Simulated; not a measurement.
# Transient enhanced diffusion after implantation: plus-n interstitials, dissolving clusters and loss to the surface, step by step

A worked calculation. Computed by a small Python program that keeps every step. Command: `OMP_NUM_THREADS=1 python calculate.py 3001275 3001276 out.jsonl ted walk`. One thread of a shared host (Intel(R) Xeon(R) Processor @ 2.30GHz), about 0.01 s of CPU time with the checks. Intermediate numbers are printed to about 5 digits and carried at full precision; extremes and crossings named in words are read from the listed rows.

The implant leaves n Q interstitials in clusters at depth R_p. While clusters last they hold the free interstitials at a supersaturation S = C_I/C_I*; interstitials drain to the surface, and the part f_I of the dopant diffusion that uses interstitials speeds up in proportion to S.

Inputs (values chosen for the exercise, modelled on boron in silicon): dopant prefactor D0 = 1.1 cm^2/s; dopant activation energy E = 3.5 eV; interstitial share f_I of the diffusion = 1; prefactor of D_I C_I* = 1.1e+26 1/(cm s); activation energy of D_I C_I* = 4.93 eV; prefactor S0 of the supersaturation = 0.00013; energy E_S of the supersaturation = 1.73 eV; implant dose Q = 6.8e+13 1/cm^2; interstitials kept per ion n = 1.2; depth of the damage R_p = 42 nm; surface recombination length L_s = 4 nm; starting width of the dopant profile sigma_0 = 11 nm; anneal (peak) temperature T = 950 C; hold time t = 1.2 s.

Anneal: isothermal.

Constants: k_B = 8.617333262e-05 eV/K.

## Rates at the anneal temperature

D* = D0 exp(-E/(k_B T)); D_I C_I* = P0 exp(-E_I/(k_B T)); S = 1 + S0 exp(E_S/(k_B T)); flux to the surface J = D_I C_I* (S - 1)/(R_p + L_s); D/D* = f_I S + (1 - f_I)/S, taking vacancies as depleted to 1/S. 1 nm = 1e-7 cm. Temperatures in kelvin are T(C) + 273.15.

equilibrium diffusivity D* = 4.1711e-15 cm^2/s

D_I C_I* = 5.3479e+05 1/(cm s)

supersaturation S = 1747.3

flux J = 2.0302e+14 1/(cm^2 s)

enhancement D/D* = 1747.3

## Duration and total effect at this temperature

The clusters last tau = n Q/J. If they dissolve fully at this T, the extra budget is (D/D* - 1) D* tau.

duration tau = 0.40194 s

extra budget if complete = 2.9276e-12 cm^2

For f_I S well above 1 this is f_I n Q (R_p + L_s) D*/(D_I C_I*) = 2.93e-12 cm^2, which does not depend on S.

## The anneal

Isothermal: T is constant for the time t. Integrate dN/dt = -J while N > 0 from N = n Q, and d(Dt)/dt = D* (D/D*) while N > 0, D* afterwards; sigma^2 = sigma_0^2 + 2 (Dt).

budget (Dt) with the transient = 2.9326e-12 cm^2

budget without it = 5.0053e-15 cm^2

share of interstitials left = 0

final width sigma = 26.599 nm

width without the transient = 11.045 nm

The clusters are gone before the end. The budget is 586 times the equilibrium one. Caution: a constant S is a simplification: real clusters ripen, so S falls during the anneal; extrinsic diffusion, dopant clustering and the effect of the surface on the dopant profile are ignored.

## Complete anneals at different temperatures

Each row is isothermal and lasts just tau = n Q/J; total budget D* (D/D*) tau, equilibrium part D* tau; sigma^2 = sigma_0^2 + 2 (Dt).

Removing all clusters:
```
T (C)           S     tau (s)  total budget (cm^2)  equilibrium part (cm^2)  sigma (nm)
700    1.1839e+05  9.8032e+02           9.5538e-11               8.0697e-16      138.67
750    4.3201e+04  1.5188e+02           4.1522e-11               9.6113e-16       91.79
800    1.7317e+04  2.7997e+01           1.9503e-11               1.1262e-15       63.42
850    7.5305e+03  5.9992e+00           9.7989e-12               1.3012e-15       45.62
900    3.5159e+03  1.4659e+00           5.2211e-12               1.4850e-15       34.14
950    1.7473e+03  4.0194e-01           2.9293e-12               1.6765e-15       26.59
1000   9.1757e+02  1.2200e-01           1.7203e-12               1.8748e-15       21.57
1050   5.0611e+02  4.0520e-02           1.0521e-12               2.0789e-15       18.21
1100   2.9170e+02  1.4583e-02           6.6738e-13               2.2879e-15       15.95
```

tau falls by a factor 67000 from the first row to the last, with an activation energy near E_I - E_S = 3.20 eV. The total budget goes from 9.55e-11 to 6.67e-13 cm^2: a hotter anneal gives less diffusion, as D*/(D_I C_I*) falls with an energy E_I - E = 1.43 eV. This is why damage is removed hot and fast.

Checks made by the program: budget against direct integration (relative difference below 1e-10).
